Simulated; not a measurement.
Changing the HCl per H2 in the feed y_h: gas equilibrium in the Si-H-Cl system over solid silicon: deposition, etching and selectivity. Computed by a small Python program. Command: `OMP_NUM_THREADS=1 python calculate.py 3027651 3027652 out.jsonl sicl sweep`. One thread of a shared host (Intel(R) Xeon(R) Processor @ 2.30GHz), about 0.2 s of CPU time with the checks.

Ideal gas over pure silicon; species H2, HCl, SiCl4, SiHCl3, SiH2Cl2, SiCl2; Cl2 and SiH4 are negligible. Pressures in bar.

Inputs (values chosen for the exercise, modelled on the Si-H-Cl system):
```
quantity                        value  unit
temperature T                    1120     K
pressure p                        0.1   bar
source per H2 in the feed y_s  0.0023     -
start: log10 p(HCl)/bar            -2     -
largest number of steps            60     -
```

Silicon source: SiH2Cl2.

dH of formation from Si, H2, Cl2 (kJ/mol): HCl -94.61, SiCl4 -658.7, SiHCl3 -495.2, SiH2Cl2 -323.1, SiCl2 -170.8

dS of formation (J/(mol K)): HCl 6.07, SiCl4 -127, SiHCl3 -106, SiH2Cl2 -94.6, SiCl2 36.8

Constants: R = 8.314462618 J/(mol K).

Method:
- Per H2: Cl = 2 y_s + y_h, H = 2 + 2 y_s + y_h, Si = y_s. Cl/H is conserved; Si/Cl is not.
- K_i = exp[-(dH_i - T dS_i)/(R T)]. Eliminating Cl2 with HCl, a species SiH_a Cl_c has p = K_i K_HCl^(-c) p(HCl)^c p(H2)^((a - c)/2) =: Q_i p(HCl)^c p(H2)^((a - c)/2).
- Two unknowns: for a trial p(HCl), p(H2) follows from the sum of pressures = p; the residual is r = log10[(sum c p)/(2 p(H2) + sum a p)] - log10(Cl/H), the sums running over all species with c chlorine and a hydrogen atoms, HCl included.
- Newton steps in log10 p(HCl) with a backward difference of 1e-6; where no p(H2) fits (a dash) the trial is lowered by 0.5 and later steps stay below it, by halving; the larger root for p(H2) is taken; stop at |r| < 1e-10.
- (Si/Cl) in equilibrium = sum of silicon species/(sum c p). Yield = 1 - (Si/Cl)eq/(Si/Cl)feed: positive for deposition, negative for etching. The feed is at the boundary when y_s/(Cl per H2) equals the equilibrium ratio.

One run for each value:
```
HCl per H2 in the feed y_h  equilibrium yield  Si/Cl in equilibrium  Si/Cl in the feed  share of chlorine as HCl
0.00046                                0.9537               0.02103            0.45455                   0.94973
0.00089                                0.9446               0.02323            0.41894                   0.94379
0.00170                                0.9247               0.02747            0.36508                   0.93204
0.00340                                0.8723               0.03671            0.28750                   0.90547
0.00650                                0.7406               0.05376            0.20721                   0.85358
0.01300                                0.3440               0.08573            0.13068                   0.74901
0.02400                               -0.5433               0.12411            0.08042                   0.61404
0.04700                               -2.7443               0.16690            0.04457                   0.45265
0.09200                               -7.4505               0.20120            0.02381                   0.31333
```

Describe and explain the trends.

Over the rows, equilibrium yield falls from 0.954 to -7.45; Si/Cl in equilibrium rises from 0.0210 to 0.201 (exponent d ln y / d ln x 0.15 between the first rows and 0.28 between the last); Si/Cl in the feed falls from 0.455 to 0.0238 (exponent d ln y / d ln x -0.12 between the first rows and -0.93 between the last). Added HCl lowers Si/Cl of the feed, which meets that of the equilibrium between y_h = 0.013 and 0.024, the boundary between growth and etching.

Caution (all rows): at this temperature surface kinetics limit the rate, and the equilibrium yield only bounds the size of the real one.
